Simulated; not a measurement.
Inside a calculation. Model: photoconductance decay in a wafer: bulk and surface recombination modes, and iron detection by pair splitting. Computed by a small Python program that keeps every step. Command: `OMP_NUM_THREADS=1 python calculate.py 3112922 3112923 out.jsonl pcd walk`. One thread of a shared host (Intel(R) Xeon(R) Processor @ 2.30GHz), about 0.01 s of CPU time with the checks. Intermediate numbers are printed to about 5 digits and carried at full precision; extremes and crossings named in words are read from the listed rows.

Both faces of the wafer have the same S; injection is low and all coefficients are constant. x runs from -W/2 to W/2.

Inputs (values chosen for the exercise, modelled on p-type silicon):

| quantity | value | unit |
|---|---|---|
| thickness W | 200 | micrometre |
| diffusivity D | 25.9 | cm^2/s |
| bulk lifetime tau_b without iron | 1700 | microsecond |
| surface recombination velocity S | 460 | cm/s |
| absorption coefficient alpha | 28 | 1/cm |
| iron density [Fe] | 5.8e+11 | 1/cm^3 |
| electron cross section of Fe_i | 5e-15 | cm^2 |
| effective electron cross section of FeB | 4.3e-16 | cm^2 |
| thermal velocity v_th | 1.1e+07 | cm/s |
| boron density N_A | 2e+15 | 1/cm^3 |
| storage temperature T | 300 | K |

Constants: k_B = 8.617333262e-05 eV/K.

## Newton steps for the first mode

h = S W/(2 D). Solve f(b) = b sin b - h cos b = 0 from b = (pi/2) sqrt(h/(h + pi^2/4)), with f'(b) = (1 + h) sin b + b cos b; four steps.

h = 0.17761

Steps:

| step | b | residual f(b) |
|---|---|---|
| 0 | 0.40704 | -1.9522e-03 |
| 1 | 0.40936 | 4.9618e-06 |
| 2 | 0.40936 | 3.1687e-11 |
| 3 | 0.40936 | 0 |
| 4 | 0.40936 | 0 |

## Decay rates of the even modes

Even modes cos(a x) obey b tan b = S W/(2 D) with b = a W/2, odd modes sin(a x) obey -b cot b = S W/(2 D); each decays at the rate 1/tau_b + D a^2.

The first four even modes: b, surface rate and decay time:

| n | b_n | surface rate D a^2 (1/s) | decay time (microsecond) |
|---|---|---|---|
| 0 | 0.4094 | 4.3401e+04 | 2.2733e+01 |
| 1 | 3.1971 | 2.6473e+06 | 3.7765e-01 |
| 2 | 6.3113 | 1.0317e+07 | 9.6925e-02 |
| 3 | 9.4436 | 2.3098e+07 | 4.3293e-02 |

## Effective lifetime

tau_eff is the decay time of the first mode. The surface time is 1/(D a^2) of that mode; shortcuts for it are W/(2 S), W^2/(pi^2 D) and their sum, whose error is sum/surface time - 1.

tau_eff = 22.733 microsecond

surface time = 23.041 microsecond

W/(2 S) = 21.739 microsecond

W^2/(pi^2 D) = 1.5648 microsecond

error of the sum = 1.1423 %

tau_eff/tau_b = 0.013372

The surfaces are slow against diffusion, so W/(2 S) is the larger part. tau_eff is only 0.013 of tau_b, so it understates the bulk lifetime.

## Weights of the modes

Light from one face makes n(x, 0) proportional to exp(-alpha (x + W/2)). Only even modes carry the thickness average: weight c_n = [sin b/b] int n cos(a x) dx / (int cos^2(a x) dx x mean n), with int exp(-alpha (x + W/2)) cos(a x) dx = [alpha cos b (1 - E) + a sin b (1 + E)]/(alpha^2 + a^2), E = exp(-alpha W), and int cos^2 = W/2 + sin(2 b)/(2 a).

weights c_0 to c_5: 0.99906  0.00086  0.00006  0.00001  0.00000  0.00000

## The decay curve

Mean density = sum_n c_n exp(-t/tau_n) over 60 modes; the local decay time is -1/(d ln n/dt).

Decay:

| t / (W^2/(pi^2 D)) | t (microsecond) | mean density/start | local decay time (microsecond) |
|---|---|---|---|
| 0.02 | 0.0313 | 0.99853 | 21.423 |
| 0.05 | 0.0782 | 0.99636 | 21.674 |
| 0.10 | 0.1565 | 0.99279 | 21.925 |
| 0.20 | 0.3130 | 0.98578 | 22.218 |
| 0.50 | 0.7824 | 0.96537 | 22.582 |
| 1.00 | 1.5648 | 0.93262 | 22.713 |
| 2.00 | 3.1296 | 0.87057 | 22.732 |

The local decay time goes from 21.4 to 22.7 microsecond against tau_eff = 22.7.

## Iron from pair splitting

Low-injection rates add: 1/tau = 1/tau_eff + v_th sigma [Fe], with sigma of FeB before and of Fe_i after the pairs are split; [Fe] = C (1/tau_after - 1/tau_before), C = 1/(v_th (sigma_i - sigma_FeB)); a 1 % change needs about [Fe] = 0.01 C/tau_eff. The value for FeB is an effective one that includes re-emission from its level.

lifetime with pairs = 21.398 microsecond

lifetime after splitting = 13.177 microsecond

factor C = 1.9893e+13 microsecond/cm^3

drop of the lifetime = 38.420 %

[Fe] for a 1 % change at this tau_eff = 8.7507e+09 1/cm^3

The other recombination paths cancel in the difference of rates, but they set how large the change is: 38 % is easy to see.

## Pairs form again

Association time tau_a = 5.7e5 (T/N_A) exp(0.66 eV/(k_B T)) s with T in K and N_A in 1/cm^3 (an empirical form); the unpaired share is exp(-t/tau_a).

tau_a = 174.31 min

time until 5 % have paired = 536.46 s

time until 99 % have paired = 13.379 h

Checks made by the program: Newton steps against bracketing (relative difference below 1e-10); sum of 400 weights (relative difference below 1e-10).
